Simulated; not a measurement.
Schottky barriers and band offsets from neutrality levels, step by step. Values are carried at full precision from step to step, so a last printed digit may differ when a step is redone from the rounded ones.

Pinning factor S = 1/(1 + 0.1 (eps - 1)^2); depth of the neutrality level below vacuum PhiN = chi + Eg - EN. Barrier for electrons phi_n = S (WM - PhiN) + (PhiN - chi), for holes phi_p = Eg - phi_n; effective work function PhiN + S (WM - PhiN).

Constants: e^2/(4 pi eps0) = 14.39964547 eV angstrom.

Parameters, chosen for this exercise:
- Eg1 = 1.1 eV (gap of material 1, near Si)
- chi1 = 4.13 eV (its electron affinity)
- eps1 = 11.57 (its optical dielectric constant)
- EN1 = 0.29 eV (its neutrality level above the valence top)
- WM = 4.3 eV (work function of a metal)
- Eg2 = 5.85 eV (gap of material 2, near HfO2)
- chi2 = 2.42 eV (its electron affinity)
- eps2 = 3.86 (its optical dielectric constant)
- EN2 = 3.51 eV (its neutrality level above the valence top)
- dl = 2.2 angstrom (width of the interface dipole layer)
- ei = 1 (its dielectric constant)

## Barrier of a metal contact

Compare with the Schottky-Mott value WM - chi (S = 1) and full pinning (S = 0).

S = 0.0822
PhiN = 4.940 eV
phi_n = 0.757 eV
phi_p = 0.343 eV
phi_n for S = 1 and S = 0 (eV): 0.170  0.810

The barrier lies 8 % of the way from the pinned to the Schottky-Mott value.

## Band offsets of two materials

Offset of the conduction edges, dEc = Ec(2) - Ec(1) = (chi1 - PhiN1) - (chi2 - PhiN2) + S (PhiN1 - PhiN2), PhiN = chi + Eg - EN, S = 1/(1 + 0.1 (eps - 1)^2) of the material with the wider gap; dEv = Ev(1) - Ev(2) = Eg2 - Eg1 - dEc.

Compare with the affinity rule (S = 1) and aligned neutrality levels (S = 0).

PhiN1, PhiN2 (eV): 4.940  4.760

S = 0.5501
dEc = 1.629 eV
dEv = 3.121 eV
dEc for S = 1 and S = 0 (eV): 1.710  1.530

As a gate insulator on material 1, material 2 should offer 1 eV at each edge; it does at both (smaller barrier 1.63 eV, for electrons).

## The density of gap states that S implies

S and PhiN are those of material 1, from the metal contact. In the picture of a dipole layer, S = 1/(1 + 4 pi (e^2/4 pi eps0) D dl/ei) with D states per area and energy. The charge in the gap states is D (WM - PhiN) S electrons missing per area, and the dipole step is (1 - S)(WM - PhiN). 1 angstrom^-2 = 1e16 cm^-2.

D = 2.807e+14 1/(cm^2 eV)
electrons missing from the gap states (negative: in excess) = -1.48e+13 cm^-2
dipole step = -0.587 eV

A surface holds about 1e15 atoms per cm^2, so 1.5 % of an electron per atom makes this step.

## Checks

- Offset for S = 1 against the difference of the affinities (eV): both 1.710.

(a small program, `OMP_NUM_THREADS=1 python calculate.py 1850496 1850497 out.jsonl`, Intel(R) Xeon(R) Processor @ 2.30GHz, 1 thread, shared host, about 0.01 s.)
